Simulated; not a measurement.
# Image-sensor pixel with a pinned photodiode, signal and noise: effect of the depth of collection

A buried n layer between a heavily doped p+ surface layer and a p layer is emptied into a floating diffusion, read through a source follower with correlated double sampling (reset noise cancelled). One-dimensional abrupt junctions; no blooming, lag or crosstalk.

With k = 1 + Nn/Np, the two depletion regions meet at depth x = a sqrt(k)/(1 + sqrt(k)) from the p+ side; pinning voltage Vp = q Nn x^2/(2 eps0 eps_r) - Vb. Electrons in the diode at zero bias: Nn A [a - x0 (1 + 1/sqrt(k))], x0 = sqrt(2 eps0 eps_r Vb/(q Nn)). Floating-diffusion limit Cf dV/q; full well FW is the smaller of the two; conversion gain CG = q As/Cf; read noise in electrons vn/CG. QE = (1 - Rf)[exp(-al x1) - exp(-al x2)]. ni = sqrt(Nc Nv) exp(-Eg/(2 Vt)), Eg in volts; dark rates ni Wd A/tg (generation) and Jd ni^2 A (diffusion). Signal S = QE Ph; variance = S + dark rate x ti + (vn/CG)^2 + (pr S)^2; SNR = 20 log10(S/noise); dynamic range 20 log10(FW/noise at S = 0).

Inputs (values chosen for the exercise); material values close to those of silicon: temperature T = 300 K; band gap Eg = 1.1 eV; relative permittivity of the semiconductor eps_r = 11.7; conduction-band density of states at T Nc = 2.82e19 cm^-3; valence-band density of states at T Nv = 2.63e19 cm^-3; photodiode area A = 4.8 um^2; doping of the buried n layer Nn = 1.4e17 cm^-3; thickness of that layer a = 120 nm; doping of the p layer below Np = 5.5e15 cm^-3; built-in voltage Vb = 0.8 V; floating-diffusion capacitance Cf = 2.8 fF; usable swing of the floating diffusion dV = 1.1 V; source-follower gain As = 0.85; read noise at the output vn = 290 uV; absorption coefficient (light near 750 nm) al = 0.124 1/um; optical loss before the silicon Rf = 0.23; dead layer x1 = 0.12 um; generation lifetime tg = 0.028 s; depleted depth Wd = 1.2 um; diffusion dark flux per ni^2 Jd = 1.8e7 x 1e-20 cm^4/s; gain non-uniformity pr = 1.2 %; exposure ti = 100 ms; photons on the photodiode per exposure Ph = 130.

Constants: q = 1.602176634e-19 C, kB = 1.380649e-23 J/K, Vt = kB T/q, eps0 = 8.8541878128e-14 F/cm where lengths are in cm. Results are converted to the units shown.

The same in every row: Vp (V) = 0.2927; FW (electrons) = 1.164e4; read noise (electrons) = 5.962; dark rate (electrons/s) = 5.353; dynamic range (dB) = 65.75.

Effect of the depth of collection:
```
x2 (um)	QE	SNR (dB)
0.8	0.06134	1.593
1.3	0.1033	5.609
2	0.1578	8.706
3.2	0.2408	11.62
5	0.3444	13.93
8	0.4731	15.86
13	0.6050	17.28
20	0.6941	18.05
```

What does the table show?

As x2 goes from 0.8 to 20 um, the SNR rises from 1.59 to 18.1 dB and the dynamic range stays at 65.7 dB. QE rises from 0.0613 to 0.694; the absorption length is 8.06 um.

A small program, about 0.01 s, one thread, Intel Xeon 2.30GHz (shared host): `OMP_NUM_THREADS=1 python calculate.py 2630061 2630062 out.jsonl`
